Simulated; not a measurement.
# Interface traps by the conductance method, a continuum of levels: two studies

MOS capacitor on an n-type substrate; psi is the band bending, negative in depletion; only majority carriers are counted. The traps exchange electrons with the conduction band; their admittance lies in parallel with Cd, and that pair in series with Cox and Rs. w = 2 pi f.

Inputs (values chosen for the exercise); band and dielectric values close to those of germanium: temperature T = 300 K; relative permittivity eps_r = 15.8; donor density Nd = 8.8e16 cm^-3; equivalent oxide thickness EOT = 12 nm; band bending psi ps = -0.166 V; capture cross-section for electrons sn = 2.7e-17 cm^2; thermal velocity vth = 3.4e7 cm/s; interface trap density Dit = 6.6e12 cm^-2 eV^-1; series resistance times area Rs = 0 ohm cm^2.

Constants: q = 1.602176634e-19 C, kB = 1.380649e-23 J/K, Vt = kB T/q, eps0 = 8.8541878128e-14 F/cm where lengths are in cm. Results are converted to the units shown.

Each table varies one quantity; the others keep the values above.

## Admittance against frequency

Cox = 3.9 eps0/EOT, LD = sqrt(eps0 eps_r Vt/(q Nd)), u = psi/Vt, Cd = (eps0 eps_r/(sqrt(2) LD)) |exp(u) - 1|/sqrt(exp(u) - u - 1); ns = Nd exp(u); tau = 1/(sn vth ns), Cit = q Dit (Dit per eV). With x = w tau: Gp/w = Cit ln(1 + x^2)/(2 x), Cp = Cd + Cit arctan(x)/x. Z = Rs + 1/(i w Cox) + 1/(Gp + i w Cp); the bridge reads 1/Z = Gm + i w Cm. Ignoring Rs: Gp/w = w Cox^2 Gm/[Gm^2 + w^2 (Cox - Cm)^2].

Admittance against frequency:
```
f (Hz)	x	Gp/w (nF/cm^2)	Cp (nF/cm^2)	Cm (nF/cm^2)	Gm/w (nF/cm^2)	extracted Gp/w (nF/cm^2)
530	0.02534	13.39	1322	236.3	0.4280	13.39
1300	0.06215	32.80	1321	236.3	1.049	32.80
3100	0.1482	77.52	1315	236.2	2.494	77.52
7400	0.3538	176.2	1281	235.6	5.855	176.2
18000	0.8606	340.5	1138	232.8	13.12	340.5
42000	2.008	425.5	848.7	223.9	23.93	425.5
1e5	4.781	350.8	566.6	204.8	34.05	350.8
2.4e5	11.47	225.2	401.5	179.2	35.46	225.2
5.9e5	28.21	125.2	322.4	157.5	26.73	125.2
1.4e6	66.94	66.41	289.4	146.2	16.29	66.41
```

Read the table: what changes, and by how much?

Gp/w goes from 13.4 through a maximum of 425 (at f = 42000 Hz among the rows listed) to 66.4 nF/cm^2; the exact peak is 425 nF/cm^2 at 41400 Hz. Cp falls from 1320 towards Cd = 265 nF/cm^2 as the traps cease to follow. Among the rows the measured Gm/w is largest at 2.4e5 Hz, above the peak of Gp/w, because Cox in series shortens the time constant.

## Sensitivity to the trap density

Same model as above.

At the peak frequency, f = 41419 Hz.

Sensitivity to the trap density:
```
Dit (cm^-2 eV^-1)	Cit/Cox	Gp/w (nF/cm^2)	Cm (nF/cm^2)	Gm/w (nF/cm^2)
2.3e11	0.12806	14.827	143.37	3.7359
5.3e11	0.29509	34.167	150.17	7.8372
1.2e12	0.66813	77.360	163.94	14.521
2.8e12	1.5590	180.51	189.54	22.093
6.3e12	3.5077	406.14	222.19	23.888
1.4e13	7.7948	902.54	251.03	18.398
3.3e13	18.374	2127.4	270.48	10.510
7.5e13	41.758	4835.0	279.85	5.2757
1.7e14	94.651	10959	284.22	2.4701
```

Gp/w is proportional to Dit, while the reading Gm/w goes from 3.74 through a maximum of 23.9 (at Dit = 6.3e12 among the rows listed) to 2.47 nF/cm^2, as Dit^(0.89) between the first two rows and Dit^(-0.93) between the last two. Once Cit exceeds Cox the oxide limits the signal, and the extraction rests on the small difference Cox - Cm.

Range of the model: In a narrow-gap semiconductor minority carriers respond as well once the bending nears the inversion point; they are left out.

A small program, `OMP_NUM_THREADS=1 python calculate.py 2030094 2030095 out.jsonl`; Intel Xeon 2.30GHz, shared host, one thread, about 0.01 s.

The run behind this took under 0.01 s (wall time) on one thread of Intel Xeon at 2.3 GHz. The machine was shared, so the time is rough.
